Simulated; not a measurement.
Inputs raised by 2 %, one at a time: current of a Schottky diode by thermionic-emission-diffusion theory, and its read-back from I-V-T and C-V data. Computed by a small Python program. Command: `OMP_NUM_THREADS=1 python calculate.py 3023243 3023244 out.jsonl schottky sens`. One thread of a shared host (Intel(R) Xeon(R) Processor @ 2.30GHz), about 0.01 s of CPU time with the checks.

Full ionisation, no tunnelling, no recombination current. V is the voltage across the junction itself, forward positive.

Inputs (values chosen for the exercise, modelled on n-type GaN): Richardson constant A* = 26 A/(cm^2 K^2); effective density of states at 300 K, N_c = 2.4e+18 1/cm^3; permittivity eps = 9.7; mobility mu = 760 cm^2/(V s); barrier without image force phi_0 = 1.14 eV; doping N = 9e+15 1/cm^3; series resistance R_s = 8 milliohm cm^2; junction voltage V = 0.27 V; temperature T = 250 K.

Barrier: uniform.

Constants: k_B = 8.617333262e-05 eV/K; e = 1.602176634e-19 C; eps_0 = 8.8541878128e-12 F/m.

Method:
- N_c(T) = N_c (T/300 K)^(3/2); V_bi = phi_0 - (k_B T/e) ln(N_c(T)/N); surface field F = sqrt(2 e N (V_bi - V - k_B T/e)/(eps eps_0)); image lowering d_phi = sqrt(e F/(4 pi eps eps_0)); effective barrier phi = phi_0 - d_phi.
- Collection velocity v_R = A* T^2/(e N_c(T)); diffusion velocity v_D = mu F; J = e N_c(T) v_R/(1 + v_R/v_D) exp(-phi/k_B T) [exp(e V/k_B T) - 1].
- Terminal voltage V + J R_s.
- Ideality n = (e/k_B T)/(d ln J/dV) by a central difference of +/- 1 mV; J_0 = J exp(-e V/(n k_B T)); apparent barrier phi_IV = k_B T ln(A* T^2/J_0); a C-V plot gives phi_CV = phi_0, the mean without lowering.

Runs:
```
input moved                              from        to  current density J (A/cm^2)  ideality factor n  apparent barrier phi_IV (eV)  image lowering (meV)
base run                                    -         -                   1.446e-11              1.011                         1.113                 27.15
barrier without image force phi_0 (eV)   1.14    1.1628                   5.075e-12              1.011                         1.135                 27.36
doping N (1/cm^3)                       9e+15  9.18e+15                   1.457e-11              1.011                         1.113                 27.29
mobility mu (cm^2/(V s))                  760     775.2                   1.449e-11              1.011                         1.113                 27.15
Richardson constant A* (A/(cm^2 K^2))      26     26.52                   1.471e-11              1.011                         1.113                 27.15
junction voltage V (V)                   0.27    0.2754                   1.852e-11              1.011                         1.113                 27.10
temperature T (K)                         250       255                   3.229e-11              1.011                         1.113                 27.12
permittivity eps                          9.7     9.894                   1.417e-11              1.011                         1.113                 26.75
```

Exponents ln(y'/y) / ln(x'/x):
```
input                              current density J  ideality factor n  apparent barrier phi_IV  image lowering
barrier without image force phi_0            -52.857             -0.015                    1.017           0.386
doping N                                       0.391              0.001                   -0.008           0.257
mobility mu                                    0.127             -0.002                   -0.002           0.000
Richardson constant A*                         0.871              0.002                    0.002           0.000
junction voltage V                            12.517              0.004                   -0.001          -0.093
temperature T                                 40.587              0.005                    0.004          -0.058
permittivity eps                              -1.003             -0.006                    0.021          -0.750
```

Among the inputs moved here: current density J answers most in size to barrier without image force phi_0 (exponent -52.857), next to temperature T (+40.587). Ideality factor n answers most in size to barrier without image force phi_0 (exponent -0.015), next to permittivity eps (-0.006). Apparent barrier phi_IV answers most in size to barrier without image force phi_0 (exponent +1.017), next to permittivity eps (+0.021). Image lowering answers most in size to permittivity eps (exponent -0.750), next to barrier without image force phi_0 (+0.386); its exponent is below 0.0005 for mobility mu, Richardson constant A*. Its exponent +0.257 in doping N: F grows as N^(1/2) and the lowering as F^(1/2).
